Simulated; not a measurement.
Inside a calculation. Model: electron mobility of a polar semiconductor by Rode's iterative solution of the Boltzmann equation. Computed by a small Python program that keeps every step. Command: `OMP_NUM_THREADS=1 python calculate.py 3001496 3001497 out.jsonl rode walk`. One thread of a shared host (Intel(R) Xeon(R) Processor @ 2.30GHz), about 0.01 s of CPU time with the checks. Intermediate numbers are printed to about 7 digits and carried at full precision; extremes and crossings named in words are read from the listed rows.

The distribution is f(E) + e F l(E) (-df/dE) cos(theta) for a weak field F, theta counted from the force; l(E) is a mean free path. Elastic processes enter by their momentum rate, polar optical phonons by out- and in-scattering terms. One valley only: where upper valleys lie close, measured mobilities are lower. The density n is prescribed, even where a narrow-gap material would have more intrinsic carriers.

Inputs (values chosen for the exercise, modelled on 4H-SiC):
```
quantity                               value    unit
effective mass m                       0.368     m_0
non-parabolicity alpha                  0.33    1/eV
static permittivity eps_s                9.7       -
high-frequency permittivity eps_inf      6.5       -
density rho                             3210  kg/m^3
sound velocity v_l                     13900     m/s
acoustic deformation potential D_A        11      eV
optical phonon energy hbar w             118     meV
electron density n                   5.2e+14  1/cm^3
compensation ratio C                       0       -
temperature T                            400       K
grid points per phonon energy s            8       -
iteration cap                            200       -
```

Band: Kane. Elastic processes: acoustic, impurity.

Constants: k_B = 8.617333262e-05 eV/K; m_0 = 9.1093837015e-31 kg; e = 1.602176634e-19 C; hbar = 1.054571817e-34 J s; eps_0 = 8.8541878128e-12 F/m; k_B = 1.380649e-23 J/K; hbar = 6.582119569e-16 eV s.

## Fermi level and screening

Kane band: hbar^2 k^2/(2 m) = E (1 + alpha E), speed v = hbar k/(m (1 + 2 alpha E)), states per spin, volume and energy g(E) = m k (1 + 2 alpha E)/(2 pi^2 hbar^2); overlap factors are set to 1. Masses are multiplied by m_0 and all formulas are in SI units. The reduced Fermi level eta = E_F/(k_B T) solves n = 2 Z int g f dE with f = 1/(1 + exp(x - eta)) (Z = 1 unless valleys are given); screening length L_s = sqrt(eps_s eps_0 k_B T/(e^2 dn/deta)), dn/deta = 2 Z int g f (1 - f) dE. Integrals over x = E/(k_B T) use 160 Gauss-Legendre points in u = sqrt(x) from 0 to sqrt(max(eta, 0) + 32). N_I = n (1 + C)/(1 - C).

reduced Fermi level eta = -9.758485

screening length L_s = 188.5056 nm

ionised impurity density N_I = 5.20e+14 1/cm^3

## Rates on one ladder of the grid

Phonon occupation N_q = 1/(exp(hbar w/(k_B T)) - 1). Acoustic deformation potential (elastic, equipartition, absorption and emission together): 1/tau = 2 pi k_B T D_A^2 g(E)/(hbar rho v_l^2). Singly charged impurities, momentum relaxation: 1/tau = N_I e^4 m (1 + 2 alpha E) Phi/(8 pi (eps_s eps_0)^2 hbar^3 k^3), with alpha = 0 for a parabolic band. Brooks-Herring: Phi = ln(1 + b) - b/(1 + b), b = 4 k^2 L_s^2. Polar optical, unscreened: W = e^2 w (1/eps_inf - 1/eps_s) m (1 + 2 alpha E') ln|(k + k')/(k - k')| / (4 pi eps_0 hbar^2 k), times N_q for absorption (E' = E + hbar w) and N_q + 1 for emission (E' = E - hbar w > 0), with alpha = 0 for a parabolic band; mean cosine of the angle <cos> = (k^2 + k'^2)/(2 k k') - 1/ln|(k + k')/(k - k')|. Energy grid E_j = (j + 1/2) hbar w/s, j = 0, 1, ..., up to (max(eta, 0) + 18) k_B T, so that E_j +/- hbar w are grid points; l = 0 beyond the grid; integrals are sums times the spacing. With f' = f(E'): out-scattering S_o = sum over absorption and emission of W (1 - f')/(1 - f); nu = sum of elastic rates; the in-scattering weights are c+ = W_abs <cos> (1 - f')/(1 - f) for E' = E + hbar w and c- likewise for emission.

Points j = s/2, s/2 + s, ... (the first seven rungs, or as many as the grid holds), rates in 1e12/s:
```
E (meV)   v (m/s)        nu       S_o        c+        c-
66.375   243943.2  2.136859   3.99525  1.613334   0.00000
184.375  385484.2  3.882201  70.92059  2.042312  27.11633
302.375  470006.3  5.411196  86.56691  2.186978  44.92144
420.375  529524.9  6.912884  91.10444  2.262850  52.50002
538.375  574395.0  8.440416  93.24265  2.313257  56.84125
```

Points one phonon energy apart are coupled only to each other, so the grid falls into s independent ladders.

## The first two iterations on one ladder of the grid

Iteration: l_new(E) = [v(E) + c+ l(E + hbar w) + c- l(E - hbar w)]/(nu + S_o), from l = 0.

l after iteration 1 (nm): 39.78129  5.15334  5.10998  5.40236  5.64888

l after iteration 2 (all rungs but the last shown) (nm): 41.13711  19.71374  7.75529  8.26978

In-scattering lengthens l on the lowest rung by 3.4 % and on the second by 282.5 % in this step.

## The whole iteration

mu = e sum g v l f (1 - f) / (3 k_B T sum g f) over the grid; stop when mu changes by less than 1e-8 of itself.

Course of the iteration:
```
iteration  mu (cm^2/(V s))  relative change
1                 591.9840     1.000000e+00
2                 636.8152     7.039912e-02
3                 687.4884     7.370775e-02
4                 691.6809     6.061342e-03
5                 697.0126     7.649347e-03
6                 697.4409     6.140212e-04
7                 698.0311     8.454904e-04
...                    ...              ...
12                698.1578     8.356241e-07
13                698.1587     1.323611e-06
14                698.1588     9.727109e-08
15                698.1589     1.584050e-07
16                698.1589     1.150312e-08
17                698.1589     1.915691e-08
18                698.1589     1.377752e-09
```

mobility mu = 698.1589 cm^2/(V s)

iterations = 18

Converged in 18 iterations; mu rises at every step, from 592.0 to 698.2, since each step returns more of the forward-scattered current.

## Approximations against the iterative solution

Self-energy RTA: l = v/(nu + S_o), the first iteration. Momentum RTA: l = v/(nu + S_o - c+ v(E + hbar w)/v - c- v(E - hbar w)/v), listed only where the denominator is positive on the whole grid. The polar-only value solves the same system with nu = 0; the elastic value takes l = v/nu.

Mobilities:
```
method                              mu (cm^2/(V s))  deviation (%)
iterative solution                          698.159         0.0000
self-energy RTA                             591.984       -15.2078
momentum RTA                               1030.881        47.6570
polar phonons alone, exact                 1110.395        59.0462
elastic processes alone                    2139.325       206.4237
Matthiessen's rule on the last two          730.985         4.7018
```

self-energy RTA mobility = 591.9840 cm^2/(V s)

polar-phonon mobility = 1110.395 cm^2/(V s)

elastic mobility = 2139.325 cm^2/(V s)

error of the self-energy RTA = -15.20785 %

The self-energy RTA is 15.2 % low: it counts every polar event as a full loss of current. Here hbar w/k_B T = 3.42. Matthiessen's rule is 4.7 % high. The momentum RTA deviates by +47.7 %.

Checks made by the program: iterated mobility against a direct solution of the banded linear system (relative difference 3e-09).
